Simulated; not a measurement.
# From one set of inputs to another, one input at a time

Model: low-temperature mobility of a two-dimensional electron gas with static screening. Computed by a small Python program. Command: `OMP_NUM_THREADS=1 python calculate.py 3021936 3021937 out.jsonl twodeg ladder`. One thread of a shared host (Intel(R) Xeon(R) Processor @ 2.30GHz), about 0.06 s of CPU time with the checks.

One subband is filled, the gas is degenerate and scatters at the Fermi circle; one permittivity serves on both sides of the interface. All formulas are in SI units, masses times m_0. Piezoelectric and polar phonons are left out, and n_s is taken as set by a gate, independent of N_i.

The inputs printed are set A. Set A is modelled on a GaAs heterojunction; the values taken over come from a set modelled on a ZnO heterojunction. Inputs not listed in the table keep their values of set A, so the rows need not describe a real material.

Inputs (values chosen for the exercise, modelled on a GaAs heterojunction): in-plane mass m = 0.0691 m_0; mass across the layer m_z = 0.0684 m_0; permittivity eps = 13; valley degeneracy g_v = 1; sheet density n_s = 6.2e+11 1/cm^2; depletion charge N_d = 4.2e+10 1/cm^2; roughness height Delta = 0.71 nm; correlation length Lambda = 4.8 nm; remote charge density N_i = 4.4e+11 1/cm^2; distance d of the charges from the interface = 23 nm; density rho = 5320 kg/m^3; sound velocity v_l = 5180 m/s; deformation potential D_A = 10 eV; temperature T = 10 K.

Wave function: ideal sheet. Roughness spectrum: exponential.

Constants: m_0 = 9.1093837015e-31 kg; e = 1.602176634e-19 C; eps_0 = 8.8541878128e-12 F/m; hbar = 1.054571817e-34 J s; k_B = 1.380649e-23 J/K.

Method:
- k_F = sqrt(2 pi n_s/g_v); E_F = hbar^2 k_F^2/(2 m); q_TF = g_v m e^2/(2 pi eps eps_0 hbar^2); Fang-Howard parameter b = [12 m_z e^2 (N_d + 11 n_s/32)/(eps eps_0 hbar^2)]^(1/3), mean depth 3/b; effective field F = e (N_d + n_s/2)/(eps eps_0).
- Form factors of a sheet of zero thickness: G(q) = 1, P(q) = exp(-q d). Dielectric function eps(q) = 1 + q_TF G(q)/q, with q = 2 k_F sin(theta/2).
- Roughness: <|U|^2> = (e F)^2 S(q), S = pi Delta^2 Lambda^2/(1 + q^2 Lambda^2/2)^(3/2).
- 1/tau_t = (m/(pi hbar^3)) int_0^pi (1 - cos theta) <|U|^2>/eps(q)^2 dtheta; the quantum rate 1/tau_q drops the factor (1 - cos theta); 200 Gauss-Legendre points in s with theta = pi s^2, s from 0 to 1; mu = e tau_t/m.
- Remote charges: <|U|^2> = N_i [e^2 P(q)/(2 eps eps_0 q)]^2.
- Unscreened deformation potential in equipartition: 1/tau = m D_A^2 k_B T I/(rho v_l^2 hbar^3), I = int |psi|^4 dz = 3 b/16 for the Fang-Howard function (used for both wave-function options); mu = e tau/m. Bloch-Grueneisen temperature T_BG = 2 hbar v_l k_F/k_B.
- At the Fermi circle the rates add, so 1/mu is the sum; sheet resistance 1/(n_s e mu); mean free path hbar k_F mu/e; the quantum time adds the rates 1/tau_q, with the isotropic acoustic rate e/(m mu).

Each row keeps all changes above it:
```
input moved                            from       to  roughness mobility (cm^2/(V s))  remote-charge mobility (cm^2/(V s))  Dingle ratio tau_t/tau_q
set A                                     -        -                        1.932e+05                            1.350e+06                     14.24
permittivity eps                         13     8.44                        1.189e+05                            1.155e+06                     10.01
sheet density n_s (1/cm^2)          6.2e+11  4.4e+11                        1.964e+05                            6.859e+05                     15.96
roughness height Delta (nm)            0.71      0.3                        1.100e+06                            6.859e+05                     39.23
correlation length Lambda (nm)          4.8      5.8                        1.010e+06                            6.859e+05                     38.13
remote charge density N_i (1/cm^2)  4.4e+11  4.7e+10                        1.010e+06                            6.421e+06                      8.36
depletion charge N_d (1/cm^2)       4.2e+10  4.8e+10                        9.650e+05                            6.421e+06                      8.12
mass across the layer m_z (m_0)      0.0684    0.307                        9.650e+05                            6.421e+06                      7.20
```

Roughness mobility goes from 193000 to 965000, a factor 5.00 in all. The largest single move comes from roughness height Delta (a factor 5.60), and permittivity eps works against it (a factor 0.615). Remote-charge mobility goes from 1.35e6 to 6.42e6, a factor 4.76 in all. The largest single move comes from remote charge density N_i (a factor 9.36), and sheet density n_s works against it (a factor 0.594). Dingle ratio tau_t/tau_q goes from 14.2 to 7.20, a factor 0.506 in all. The largest single move comes from remote charge density N_i (a factor 0.219), and roughness height Delta works against it (a factor 2.46). The single moves hold for this order of the switches; the total does not depend on the order.

Caution (all rows): T is below the Bloch-Grueneisen temperature T_BG, so equipartition fails: the acoustic mobility is only a lower bound and the acoustic share of 1/mu is overstated.

Extremes, crossings and ranges named in words are read from the listed rows.
